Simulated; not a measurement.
From one set of inputs to another, one input at a time: X-ray photoelectron analysis of a thin oxide on a semiconductor: attenuation lengths, thickness, angle series and band offsets. Computed by a small Python program. Command: `OMP_NUM_THREADS=1 python calculate.py 3111815 3111816 out.jsonl xps ladder`. One thread of a shared host (Intel(R) Xeon(R) Processor @ 2.30GHz), about 0.01 s of CPU time with the checks.

The same element is seen in the oxide and in the substrate, at nearly the same kinetic energy; films are flat and uniform, and the work function is ignored.

The inputs printed are set A. Set A is modelled on SiO2 on silicon; the values taken over come from a set modelled on SiO2 on 4H-SiC. Inputs not listed in the table keep their values of set A, so the rows need not describe a real material.

Inputs (values chosen for the exercise, modelled on SiO2 on silicon):
```
quantity                                           value     unit
photon energy                                     1486.6       eV
binding energy of the core level                    99.4       eV
oxide density                                       2.21   g/cm^3
oxide formula mass                                 60.08    g/mol
valence electrons per oxide formula                   16        -
oxide gap                                           9.07       eV
substrate density                                   2.33   g/cm^3
substrate formula mass                             28.09    g/mol
valence electrons per substrate formula                4        -
substrate gap                                       1.12       eV
oxide thickness d                                    4.3       nm
emission angle from the normal                        30  degrees
attenuation length over inelastic mean free path    0.87        -
carbon overlayer                                    0.64       nm
counts in the two peaks together                  200000        -
valence band offset used to make the data           4.68       eV
core level less valence band top, substrate        98.74       eV
core level less valence band top, thick oxide      98.29       eV
field in the oxide                                   1.1    MV/cm
```

Method:
- TPP-2M: lambda = E/(E_p^2 [b ln(c E) - C/E + D/E^2]) in angstrom, E_p = 28.8 sqrt(N_v rho/M), b = -0.10 + 0.944/sqrt(E_p^2 + E_g^2) + 0.069 rho^0.1, c = 0.191/sqrt(rho), U = N_v rho/M, C = 1.97 - 0.91 U, D = 53.4 - 20.8 U, with E = photon energy less binding energy in eV.
- Attenuation length L = factor x lambda.
- R_0 = (rho_o/M_o) L_o/((rho_s/M_s) L_s); peak ratio R = I_ox/I_sub = R_0 [exp(d/(L_o cos theta)) - 1]; hence d = L_o cos theta ln(1 + R/R_0). A carbon layer weakens both peaks alike, by exp(-d_C/(L_o cos theta)) if its L is taken equal to L_o. This R_0 leaves out intrinsic losses from the substrate peak, so calibrated values can be larger.
- With x = d/(L_o cos theta): d ln d/d ln R = (1 - exp(-x))/x = -d ln d/d ln R_0; counting error of R = 1/sqrt(N f (1 - f)), f the oxide share, which times the sensitivity gives that of d; an angle error adds tan(theta) d theta; d is proportional to L_o at fixed R_0. Assumed errors: 5 % in R_0, 1 degree, 5 % in L_o.
- Valence band offset = (E_core - E_v)(substrate) - (E_core - E_v)(oxide) + (core level separation at the interface, oxide less substrate). The separation is made here from the given offset; a uniform field F that raises the binding energy towards the surface shifts the oxide peak by e F <z>, <z> = d/(1 - exp(-x)) - d/x, x = d/(L_o cos theta), being the mean distance from the interface. Conduction band offset = oxide gap - substrate gap - valence band offset.

Each row keeps all changes above it:
```
input moved                                         from      to      R_0  apparent valence band offset (eV)  counting error of d (%)
set A                                                  -       -  0.56111                             4.9721                  0.24649
attenuation length over inelastic mean free path    0.87    0.89  0.56111                             4.9709                  0.24807
counts in the two peaks together                  200000  300000  0.56111                             4.9709                  0.20255
oxide gap (eV)                                      9.07    8.96  0.55837                             4.9712                  0.20212
emission angle from the normal (degrees)              30      45  0.55837                             4.9824                  0.19325
oxide density (g/cm^3)                              2.21    2.26  0.56806                             4.9827                  0.19387
```

Where does the difference come from?

R_0 goes from 0.561 to 0.568, a factor 1.012 in all. The largest single move comes from oxide density (a factor 1.017), and oxide gap works against it (a factor 0.9951). Apparent valence band offset goes from 4.97 to 4.98, a factor 1.0021 in all. The largest single move comes from emission angle from the normal (a factor 1.0023), and attenuation length over inelastic mean free path works against it (a factor 0.99976). Counting error of d goes from 0.246 to 0.194, a factor 0.787 in all. The largest single move comes from counts in the two peaks together (a factor 0.816). The single moves hold for this order of the switches; the total does not depend on the order.

Extremes, crossings and ranges named in words are read from the listed rows.
